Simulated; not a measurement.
Changing the delay t: time-domain thermoreflectance: layered heat flow under a modulated pulse train, and what the signal ratio measures. Computed by a small Python program. Command: `OMP_NUM_THREADS=1 python calculate.py 3113674 3113675 out.jsonl tdtr sweep`. One thread of a shared host (Intel(R) Xeon(R) Processor @ 2.30GHz), about 0.2 s of CPU time with the checks.

Pulses repeat at 80 MHz; heat is laid down at the surface, all layers are isotropic.

Inputs (values chosen for the exercise, modelled on aluminium on a SiGe alloy): metal thickness d = 100 nm; metal conductivity = 190 W/(m K); metal heat capacity = 2.42 MJ/(m^3 K); boundary conductance G under the metal = 35 MW/(m^2 K); substrate conductivity kappa = 8.52 W/(m K); substrate heat capacity C = 1.62 MJ/(m^3 K); modulation frequency f = 5 MHz; spot radius w (1/e^2, pump and probe) = 7.2 micrometre.

Stack: metal, substrate.

Method:
- For radial wave number k and angular frequency W each layer has u = sqrt(4 pi^2 k^2 + i W C/kappa) and gamma = kappa u. Surface impedance from below: Z = 1/gamma for the substrate; a layer of thickness L maps Z to (Z + tanh(u L)/gamma)/(1 + gamma Z tanh(u L)); a boundary adds 1/G.
- Response per absorbed watt H(W) = 2 pi int_0^(2/w) Z(k, W) exp(-pi^2 k^2 w^2) k dk by 20 Gauss-Legendre points.
- Signal: X + iY = sum_(m = -M..M) H(2 pi (f + m f_r)) exp(i 2 pi m f_r t) exp(-pi (m/M)^2 x 4), f_r = 80 MHz, M = 4000, with H(-W) the complex conjugate of H(W); V_in = X, V_out = Y, ratio = -V_in/V_out.

One run for each value:
```
delay t (ps)  ratio -V_in/V_out  V_in (K/mW)  V_out (K/mW)
80                        1.896       0.4078       -0.2151
130                       1.874       0.4037       -0.2154
220                       1.846       0.3987       -0.2160
380                       1.799       0.3903       -0.2170
630                       1.730       0.3779       -0.2184
1100                      1.616       0.3566       -0.2207
1800                      1.469       0.3282       -0.2234
3000                      1.264       0.2862       -0.2264
5000                      1.005       0.2292       -0.2281
```

Over the rows, ratio -V_in/V_out falls from 1.90 to 1.01 (exponent d ln y / d ln x -0.024 between the first rows and -0.45 between the last); V_in (K/mW) falls from 0.408 to 0.229 (exponent d ln y / d ln x -0.021 between the first rows and -0.43 between the last); V_out (K/mW) falls from -0.215 to -0.228 (exponent d ln y / d ln x 0.0032 between the first rows and 0.014 between the last). V_out changes by 6.0 % over these delays and V_in by 44 %.
